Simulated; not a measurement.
Inside a calculation. Model: MOS capacitor with interface traps: C-V stretch-out, conductance peak and subthreshold swing. Computed by a small Python program that keeps every step. Command: `OMP_NUM_THREADS=1 python calculate.py 3003922 3003923 out.jsonl mostraps walk`. One thread of a shared host (Intel(R) Xeon(R) Processor @ 2.30GHz), about 0.01 s of CPU time with the checks. Intermediate numbers are printed to about 7 digits and carried at full precision; extremes and crossings named in words are read from the listed rows.

Energies at the interface are counted from the valence band. psi > 0 means bending towards depletion, so the surface potential is -psi. Boltzmann statistics, full ionisation, no quantum confinement. Traps are neutral when filled up to E_n, with a sharp (zero-temperature) occupation.

Inputs (values chosen for the exercise, modelled on 4H-SiC, with an insulator like Al2O3):

| quantity | value | unit |
|---|---|---|
| gap E_g | 3.29 | eV |
| electron mass m_e | 0.382 | m_0 |
| valleys M_c | 3 | - |
| hole mass m_h | 2.08 | m_0 |
| dielectric constant eps_s | 9.66 | - |
| doping N | 8.9e+15 | cm^-3 |
| insulator constant eps_ox | 8.85 | - |
| insulator thickness t_ox | 4.8 | nm |
| work-function difference phi_ms | 0.7 | V |
| fixed charge N_f | 6.5e+11 | cm^-2 |
| trap density D_0 | 4.6e+12 | cm^-2 eV^-1 |
| neutrality level E_n | 1.7 | eV |
| capture cross-section sigma | 4e-17 | cm^2 |
| band bending towards depletion psi | 0.85 | V |
| temperature T | 200 | K |
| peak density D_1 | 1.3e+13 | cm^-2 eV^-1 |
| peak width w | 0.061 | eV |
| peak position E_p | 1.67 | eV |

Substrate: n-type. Trap spectrum: flat plus a Gaussian peak.

Constants: m_0 = 9.1093837015e-31 kg; k_B = 1.380649e-23 J/K; h = 6.62607015e-34 J s; k_B = 8.617333262e-05 eV/K; eps_0 = 8.8541878128e-12 F/m; e = 1.602176634e-19 C.

## Substrate and insulator

N_c = 2 M_c (2 pi m_e k_B T/h^2)^(3/2) and N_v = 2 (2 pi m_h k_B T/h^2)^(3/2), masses in units of m_0. n_i = sqrt(N_c N_v) exp(-E_g/2 k_B T); E_F = E_g - k_B T ln(N_c/N); phi_B = (k_B T/e) ln(N/n_i); L_D = sqrt(eps_s eps_0 k_B T/(e^2 N)); C_ox = eps_ox eps_0/t_ox.

k_B T = 0.01723467 eV

n_i = 7.029350e-23 cm^-3

bulk E_F = 3.169508 eV

phi_B = 1.512070 V

Debye length L_D = 32.15246 nm

C_ox = 1.632491 microF/cm^2

effective density of states of the majority band = 9.675010e+18 cm^-3

## Charges at the given band bending

With u = psi/k_B T and r = (n_i/N)^2: F = sqrt(exp(-u) + u - 1 + r (exp(u) - u - 1)); Q_s = +sign(u) sqrt(2) eps_s eps_0 (k_B T/e) F/L_D; C_s = (eps_s eps_0/(sqrt(2) L_D)) |1 - exp(-u) + r (exp(u) - 1)|/F; at high frequency, below strong inversion, the terms in r are dropped. D(E) = D_0 + D_1 exp(-(E - E_p)^2/2 w^2). E_F at the interface is E_s = E_F - psi; Q_it = -e int from E_n to E_s of D(E) dE; C_it = e D(E_s) (per volt); V_G = phi_ms - psi - (Q_s + Q_it + e N_f)/C_ox.

E_s = 2.319508 eV

Q_s = 0.04507020 microC/cm^2

C_s = 0.02706056 microF/cm^2

C_s at high frequency = 0.02706056 microF/cm^2

D(E_s) = 4.60e+12 cm^-2 eV^-1

Q_it = -0.5557603 microC/cm^2

C_it = 0.7370013 microF/cm^2

gate voltage V_G = 0.09903575 V

The traps hold negative charge because E_s lies above E_n. Caution: traps deeper than about 24 k_B T and minority carriers reach equilibrium slowly or not at all, so the charges here are limits for very slow sweeps.

## Capacitances, high-low extraction and swing

C_LF = [1/C_ox + 1/(C_s + C_it)]^-1; C_HF = [1/C_ox + 1/C_s(HF)]^-1; high-low estimate D = [(1/C_LF - 1/C_ox)^-1 - (1/C_HF - 1/C_ox)^-1]/e; stretch-out |dV_G/d psi| = 1 + (C_s + C_it)/C_ox; swing factor at this bending (the subthreshold swing when psi lies between phi_B and 2 phi_B) S = ln(10) (k_B T/e)(1 + (C_s(HF) + C_it)/C_ox).

C_LF = 0.5204659 microF/cm^2

C_HF = 0.02661931 microF/cm^2

high-low estimate of D = 4.60e+12 cm^-2 eV^-1

stretch-out = 1.468034

swing factor S = 58.25790 mV/decade

The traps add 17.92 mV/decade to the swing, whose thermal limit is 39.7; psi is below phi_B, so S is not yet the subthreshold swing of a transistor.

## Conductance peak

v = sqrt(3 k_B T/m) with the majority mass; surface density n_s = N exp(-psi/k_B T); tau = 1/(sigma v n_s); for a continuum of levels G_p/omega = C_it ln(1 + omega^2 tau^2)/(2 omega tau), which peaks at omega tau = 1.98, the frequency 1.98/(2 pi tau); potential fluctuations are left out.

v = 1.542912e+07 cm/s

n_s = 3.391038e-06 cm^-3

trap time constant = 4.778221e+14 s

peak frequency = 6.595066e-16 Hz

peak of G_p/omega = 0.2965481 microF/cm^2

The peak lies below 100 Hz: these traps are too slow for the usual window and need a higher temperature.

## The C-V curve with and without traps

C/C_ox = 1/(1 + C_ox/(C_s + C_it)) at low frequency; without traps C_it = Q_it = 0; the high-frequency column uses C_s(HF) alone.

Along the curve:

| psi (V) | E_s (eV) | V_G (V) | V_G, no traps (V) | C_LF/C_ox | C_LF/C_ox, no traps | C_HF/C_ox | D (cm^-2 eV^-1) |
|---|---|---|---|---|---|---|---|
| -0.04310 | 3.212608 | 1.434650e+00 | 0.691016 | 0.4705890 | 0.3043156 | 0.3043156 | 4.600000e+12 |
| 0.00862 | 3.160888 | 1.346575e+00 | 0.626290 | 0.3712104 | 0.1219590 | 0.1219590 | 4.600000e+12 |
| 0.24000 | 2.929508 | 9.977543e-01 | 0.381928 | 0.3259220 | 0.0310544 | 0.0310544 | 4.600000e+12 |
| 0.46700 | 2.702508 | 6.622630e-01 | 0.148918 | 0.3215803 | 0.0220581 | 0.0220581 | 4.600000e+12 |
| 0.69300 | 2.476508 | 3.296529e-01 | -0.081663 | 0.3196628 | 0.0180688 | 0.0180688 | 4.600000e+12 |
| 0.92000 | 2.249508 | -3.703244e-03 | -0.312538 | 0.3185127 | 0.0156711 | 0.0156711 | 4.600000e+12 |
| 1.15000 | 2.019508 | -3.409928e-01 | -0.545992 | 0.3177186 | 0.0140136 | 0.0140136 | 4.600001e+12 |
| 1.37000 | 1.799508 | -6.665935e-01 | -0.768981 | 0.3743885 | 0.0128388 | 0.0128388 | 5.965071e+12 |
| 1.60000 | 1.569508 | -1.185393e+00 | -1.001854 | 0.4419446 | 0.0118809 | 0.0118809 | 7.946695e+12 |

The same range of bending takes 2.620 V with traps and 1.693 V without: a stretch-out of 54.8 %. The minimum of C_LF/C_ox among these rows rises from 0.012 to 0.318. Fixed charge shifts both curves rigidly by -0.064 V, while the shift from trap charge changes sign where E_s passes E_n. Caution: with a gap of more than 50 k_B T deep traps and minority carriers reach equilibrium slowly or not at all, so this curve is a limit for very slow sweeps.

Checks made by the program: C_s against a finite difference of Q_s (relative difference below 1e-10); C_it against a finite difference of Q_it (relative difference below 1e-10).
